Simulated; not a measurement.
# Changing the pull rate V

Model: crystal pulling from the melt: segregation, interface stability, heat balance and point-defect regime. Computed by a small Python program. Command: `OMP_NUM_THREADS=1 python calculate.py 3009731 3009732 out.jsonl pull sweep`. One thread of a shared host (Intel(R) Xeon(R) Processor @ 2.30GHz), about 0.03 s of CPU time with the checks.

A dilute solute; steady pulling with a flat interface unless it is found unstable.

Inputs (values chosen for the exercise, modelled on antimony in silicon):
```
quantity                         value          unit
equilibrium coefficient k0       0.023             -
initial melt concentration C0  2.8e+16        1/cm^3
diffusivity in the melt D      0.00017        cm^2/s
kinematic viscosity nu          0.0036        cm^2/s
crystal rotation                     5           rpm
gradient in the melt G_L            18          K/cm
solid conductivity k_S            22.3       W/(m K)
melt conductivity k_L               57       W/(m K)
latent heat per volume L          4300        J/cm^3
melting point T_m                 1685             K
interface energy gamma            0.43         J/m^2
frozen fraction g                 0.26             -
critical ratio xi_c               0.13  mm^2/(min K)
evaporation number beta           0.38             -
```

Loss from the melt surface: evaporation.

Constants: k_B = 1.380649e-23 J/K.

Method:
- delta = 1.61 D^(1/3) nu^(1/6) omega^(-1/2), omega = 2 pi rpm/60; k_eff = k0/[k0 + (1 - k0) exp(-V delta/D)] (Burton, Prim and Slichter); the melt at the interface is enriched by k_eff/k0.
- Axial profile: C_s = k_eff C0 (1 - g)^(k_eff - 1 + beta), where beta, the evaporation velocity times the free melt area over the volume growth rate, is taken constant; bulk melt C_L = C_s/k_eff. Usable fraction: the g at which C_s has changed by 30 % from its first value (0.99 at most).
- k_S G_S = k_L G_L + L V; the largest rate for this G_S, with G_L = 0, is k_S G_S/L. Voronkov: the crystal grows vacancy-rich if V/G_S > xi_c and interstitial-rich if below; at fixed G_L the neutral rate solves V = xi_c G_S(V).
- Liquidus slope per concentration (van 't Hoff): |m| = k_B T_m^2 (1 - k0)/L. Solute gradient at the interface: G_C = (V/D) C_s (1 - k0)/k0. Constitutional supercooling sets in when |m| G_C > G_L. Critical C_s from the equality.
- Mullins-Sekerka for a thick solute layer: a ripple of wave number w grows if S(w) = -Gam w^2 - G* + |m| G_C (w* - V/D)/(w* - (1 - k0) V/D) > 0, Gam = gamma T_m/L, G* = (k_S G_S + k_L G_L)/(k_S + k_L), w* = V/(2D) + sqrt((V/(2D))^2 + w^2).
- The critical C_s is that at which the maximum of S over w is zero.

One run for each value; columns: (1) pull rate V (mm/min); (2) k_eff; (3) V/G_S (mm^2/(min K)); (4) critical C_s (1/cm^3); (5) critical C_s, Mullins-Sekerka (1/cm^3); (6) gradient in the solid G_S (K/cm):
```
(1)        (2)      (3)         (4)         (5)     (6)
0.10  0.024087  0.02032  4.8528e+19  7.2295e+19   49.22
0.15  0.024650  0.02951  3.2352e+19  4.9029e+19   50.83
0.23  0.025576  0.04307  2.1099e+19  3.2843e+19   53.40
0.36  0.027154  0.06252  1.3480e+19  2.1882e+19   57.58
0.55  0.029632  0.08636  8.8234e+18  1.5181e+19   63.68
0.84  0.033842  0.11506  5.7772e+18  1.0798e+19   73.00
1.30  0.041726  0.14808  3.7330e+18  7.8558e+18   87.79
2.00  0.057170  0.18135  2.4264e+18  5.9763e+18  110.28
3.00  0.088687  0.21064  1.6176e+18  4.8139e+18  142.42
```

What does the table show, and why?

Over the rows, k_eff rises from 0.0241 to 0.0887 (exponent d ln y / d ln x 0.057 between the first rows and 1.1 between the last); V/G_S (mm^2/(min K)) rises from 0.0203 to 0.211 (exponent d ln y / d ln x 0.92 between the first rows and 0.37 between the last); critical C_s (1/cm^3) falls from 4.85e19 to 1.62e18 (exponent d ln y / d ln x about -1.00 throughout). The exponent of critical C_s stays at -1: G_C is proportional to V. V/G_S grows more slowly than V because latent heat steepens G_S; its ceiling is k_S/L = 0.311 mm^2/(min K). It passes xi_c between 0.840 and 1.30 mm/min.

Caution (all rows): the onset wavelength exceeds the stirred boundary layer, so flow cuts off the solute field assumed in this theory.

Extremes, crossings and ranges named in words are read from the listed rows.
